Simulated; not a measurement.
p-channel MOS with a buried SiGe layer: buried and surface channels: one step of the calculation.

Gate, insulator, undoped silicon cap (tc), undoped SiGe layer (tw), n-type body with full ionisation. One permittivity for all semiconductor layers. u is the upward band bending at the top of the SiGe layer, where the buried holes p2 sit as a sheet; the surface holes p1 sit at the insulator. Each sheet is one two-dimensional band: p = D Vt ln(1 + exp(eta)), D = m m0 q/(pi hbar^2). E0 = Eg - Vt ln(Nc/Nd) is the height of the Fermi level above the valence edge in the neutral body. Cox = eps0 eox/tox.

Question. New u. Depletion below the SiGe: u - Vt = q Nd W^2/(2 eps0 eps_r) + q Nd W tw/(eps0 eps_r); N_dep = Nd W; eta2 = (u + kv x - Eq - E0)/Vt; us = u + q (N_dep + p2) tc/(eps0 eps_r); eta1 = (us - Eq - E0)/Vt; Vg = Vfb - us - q (N_dep + p1 + p2)/Cox. Newton step u(new) = u - (Vg(u) - Vg)/s, s = dVg/du by central differences over 1e-6 V.

Parameters, values chosen for the exercise; band and dielectric values close to those of silicon:
- T = 300 K (temperature)
- Eg = 1.12 eV (band gap)
- eps_r = 11.6 (relative permittivity)
- Nc = 2.76e19 cm^-3 (conduction-band density of states at T)
- eox = 3.9 (relative permittivity of the gate insulator (close to silicon dioxide))
- tox = 4.8 nm (insulator thickness)
- Nd = 7.3e16 cm^-3 (donor density of the body below the channel)
- Vfb = 0.01 V (flat-band voltage)
- x = 0.34 (germanium fraction of the buried layer)
- kv = 0.73 eV (valence-band offset per unit of x)
- tc = 5.2 nm (silicon cap thickness)
- tw = 4.1 nm (thickness of the SiGe layer)
- m1 = 0.59 m0 (density-of-states mass of holes at the surface)
- m2 = 0.21 m0 (density-of-states mass of holes in the SiGe)
- Eq = 0.06 eV (quantisation energy, taken equal in both channels)
- Vg = -1.64 V (gate voltage)

Constants: q = 1.602176634e-19 C, kB = 1.380649e-23 J/K, hbar = 1.054571817e-34 J s, m0 = 9.1093837015e-31 kg, Vt = kB T/q, eps0 = 8.8541878128e-14 F/cm where lengths are in cm. Results are converted to the units shown.

u after iteration 1 = 0.79543645 V

Give: W; N_dep; p2; us; p1; Vg(u); s; u after iteration 2.

Answer.

W = 112.23 nm
N_dep = 8.1929e11 cm^-2
p2 = 2.4421e12 cm^-2
us = 1.0600 V
p1 = 9.7832e12 cm^-2
Vg(u) = -3.9552 V
s = -265.80
u after iteration 2 = 0.78673 V

Range of the model: Fixed quantisation energies and sheet charges are rough: real levels rise with the field, and thin caps let the two channels merge.

Numbers from a small program (`OMP_NUM_THREADS=1 python calculate.py 2042191 2042192 out.jsonl`; about 0.02 s on one thread of a shared Intel Xeon 2.30GHz).
